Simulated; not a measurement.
# Sublimation growth of silicon carbide: vapour species, transport through an inert gas, growth rate and heat balance, step by step

A worked calculation. Computed by a small Python program that keeps every step. Command: `OMP_NUM_THREADS=1 python calculate.py 3121412 3121413 out.jsonl pvt walk`. One thread of a shared host (Intel(R) Xeon(R) Processor @ 2.30GHz), about 0.01 s of CPU time with the checks. Intermediate numbers are printed to about 5 digits and carried at full precision; extremes and crossings named in words are read from the listed rows.

One-dimensional transport from source to seed; both surfaces are in equilibrium with SiC and carbon. Silicon is in excess in the vapour, so the carbon flux sets the growth. Molar volume of SiC 12.47 cm^3/mol; masses 28.09, 68.18 and 52.11 g/mol for Si, Si2C and SiC2.

Inputs (values chosen for the exercise, of the order of those over SiC in contact with graphite):

| quantity | value | unit |
|---|---|---|
| A(Si) | 12.8 | - |
| B(Si) | 27530 | K |
| A(Si2C) | 14.9 | - |
| B(Si2C) | 34170 | K |
| A(SiC2) | 15.11 | - |
| B(SiC2) | 34120 | K |
| seed temperature T | 2470 | K |
| source less seed temperature | 30 | K |
| gap L | 2.3 | cm |
| inert gas pressure p | 200 | Pa |
| diffusivity at 273 K and 1e5 Pa | 0.092 | cm^2/s |
| temperature exponent of D | 1.64 | - |
| sticking coefficient alpha | 0.87 | - |
| thermal conductivity of the crystal | 0.28 | W/(cm K) |
| heat released per mole of SiC | 588 | kJ/mol |
| boule length | 1.4 | cm |

Constants: k_B = 1.380649e-23 J/K; u = 1.6605390666e-27 kg; N_A = 6.02214076e+23 1/mol.

## Vapour at seed and source

log10(p_i/Pa) = A_i - B_i/T. Si/C = (p_Si + 2 p_Si2C + p_SiC2)/(p_Si2C + 2 p_SiC2); the carbon carried is p_Si2C + 2 p_SiC2.

pressures at the seed (Pa): Si 45.108, Si2C 11.641, SiC2 19.780

pressures at the source (Pa): Si 61.376, Si2C 17.061, SiC2 28.973

Si/C in the vapour at the seed = 1.7220

total at the source = 107.41 Pa

ratio of carbon carried, source over seed = 1.4649

Si is the main species at the seed. Caution: the vapour is not dilute in the inert gas, so convective (Stefan) flow, left out here, raises the flux.

## Transport and growth rate

D = D0 (T_m/273)^n (1e5/p) at the mean temperature T_m. Flux of species i: J_i = (p_source - p_seed)/(R_d + R_i), R_d = k_B T_m L/D, R_i = 2 sqrt(2 pi m_i k_B T_m)/alpha for the two surfaces. Growth rate = (J_Si2C + 2 J_SiC2) V_m/N_A. Excess silicon = (J_Si + 2 J_Si2C + J_SiC2)/(J_Si2C + 2 J_SiC2) - 1.

D = 1721.0 cm^2/s

R_d/R_i for SiC2 = 14.604

fluxes (1/(cm^2 s)): Si 3.3783e+17, Si2C 1.0962e+17, SiC2 1.8765e+17

growth rate = 0.36148 mm/h

excess silicon per SiC grown = 0.53576

time for the boule at this rate = 38.730 h

Diffusion through the gas limits the rate. These fluxes carry 0.54 silicon atoms per SiC beyond what growth needs; they must escape or react with the walls, and the source is left rich in carbon.

## Self-heating of the growth face

The heat of growth q = rate x heat/V_m must flow back through the boule and raises its face by q h/k. With the back of the boule held at T, the face sits at T + x where x = q(T + x, dT - x) h/k; other heat flows are left out.

heat of growth at the first rate = 0.47347 W/cm^2

rise of the face x = 2.2203 K

rate with self-heating = 0.33903 mm/h

loss of rate = 6.2111 %

## Pressure as the throttle

The formulas are those given above.

Against the inert gas pressure:

| p (Pa) | D (cm^2/s) | R_d/R_i for SiC2 | rate (mm/h) |
|---|---|---|---|
| 10 | 3.4420e+04 | 7.3018e-01 | 3.2097e+00 |
| 30 | 1.1473e+04 | 2.1905e+00 | 1.7541e+00 |
| 100 | 3.4420e+03 | 7.3018e+00 | 6.7819e-01 |
| 300 | 1.1473e+03 | 2.1905e+01 | 2.4641e-01 |
| 1000 | 3.4420e+02 | 7.3018e+01 | 7.6328e-02 |
| 3000 | 1.1473e+02 | 2.1905e+02 | 2.5681e-02 |
| 10000 | 3.4420e+01 | 7.3018e+02 | 7.7298e-03 |
| 30000 | 1.1473e+01 | 2.1905e+03 | 2.5790e-03 |
| 80000 | 4.3026e+00 | 5.8414e+03 | 9.6742e-04 |

The exponent d ln(rate)/d ln p is -0.55 between the first rows and -1.00 between the last; R_d equals R_i at p = 14 Pa. At 8e4 Pa the rate is 0.013 of that at 1000 Pa, which is why a high pressure can hold growth back during heat-up. Rows with p below a few times 110 Pa, the vapour pressure of the source, are outside the dilute model.

Checks made by the program: small-dT limit of the rate against the derivative of the pressures (relative difference 6e-06).
